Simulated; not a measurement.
# Worked calculation: charge stability of a double quantum dot, constant-interaction model with a charge sensor

Computed by a small program: `OMP_NUM_THREADS=1 python calculate.py 2470112 2470113 out.jsonl`, one thread of a shared Intel Xeon 2.30GHz, about 0.01 s for the whole run. Printed values are rounded.

Capacitance matrix C = [[C1, -Cm], [-Cm, C2]], C1 = G1 + X1 + Cm + L1, C2 = G2 + X2 + Cm + L2. Gate charges n1 = (G1 V1 + X1 V2)/q, n2 = (X2 V1 + G2 V2)/q. The state (N1, N2) has U = (1/2) d^T E d with d = (N1 - n1, N2 - n2) and E = q^2 C^(-1). Leads at 0 V; no tunnel coupling, spin or level spacing. The sensor reads s1 <N1> + s2 <N2>.

Inputs (values chosen for the exercise): gate 1 to dot 1 G1 = 10 aF; gate 2 to dot 2 G2 = 10 aF; gate 2 to dot 1 X1 = 2.7 aF; gate 1 to dot 2 X2 = 2.9 aF; between the dots Cm = 18 aF; dot 1 to leads and ground L1 = 36 aF; dot 2 to leads and ground L2 = 33 aF; sensor weight of dot 1 s1 = 0.73; sensor weight of dot 2 s2 = 0.18; temperature T = 0.45 K; voltage of gate 1 V1 = 18.9 mV; voltage of gate 2 V2 = 16 mV.

Constants: q = 1.602176634e-19 C, kB = 1.380649e-23 J/K, Vt = kB T/q. Results are converted to the units shown.

## Charging energies and lever arms

E = q^2 C^(-1) holds EC1, EC2 on the diagonal and ECm off it; the lever arms are A = C^(-1) [[G1, X1], [X2, G2]] (row: dot, column: gate).

C (aF):
```
      1     2
1  66.7   -18
2   -18  63.9
```

E (meV):
```
         1        2
1  2.59969  0.73231
2  0.73231  2.71360
```

lever arms (eV/V):
```
          1         2
1  0.175515  0.089517
2  0.094824  0.181711
```

gate charges: n1 1.44928, n2 1.34074

ECm is 27.6 % of the geometric mean of EC1 and EC2.

## Energies and occupation of the charge states

U for N1, N2 = 0, 1, 2; p is proportional to exp(-U/kB T), normalised over these nine states.

```
state  U (meV)         p
(0,0)  6.59211  0.000000
(0,1)  3.24936  0.000000
(0,2)  2.62022  0.000000
(1,0)  3.14245  0.000000
(1,1)  0.53201  0.045753
(1,2)  0.63517  0.003199
(2,0)  2.29248  0.000000
(2,1)  0.41434  0.951048
(2,2)  1.24981  0.000000
```

mean charges: <N1> 1.95105, <N2> 1.00320
sensor signal = 1.60484

The ground state is (2,1), 0.118 meV (3.03 kB T) below (1,1).

## Triple points

The states (0,0), (1,0), (0,1) meet where E n = (EC1/2, EC2/2), and (1,1), (1,0), (0,1) where E n = (EC1/2 + ECm, EC2/2 + ECm); the gate voltages follow from n.

gate charges:
```
                      n1        n2
electron point  0.388704  0.395102
hole point      0.611296  0.604898
```

gate voltages (mV):
```
                     V1       V2
electron point  4.90241  4.90854
hole point      7.78706  7.43328
```

distance between the points = 3.83347 mV

The line between the two points is the (1,0)-(0,1) transition, where an electron moves from dot to dot.
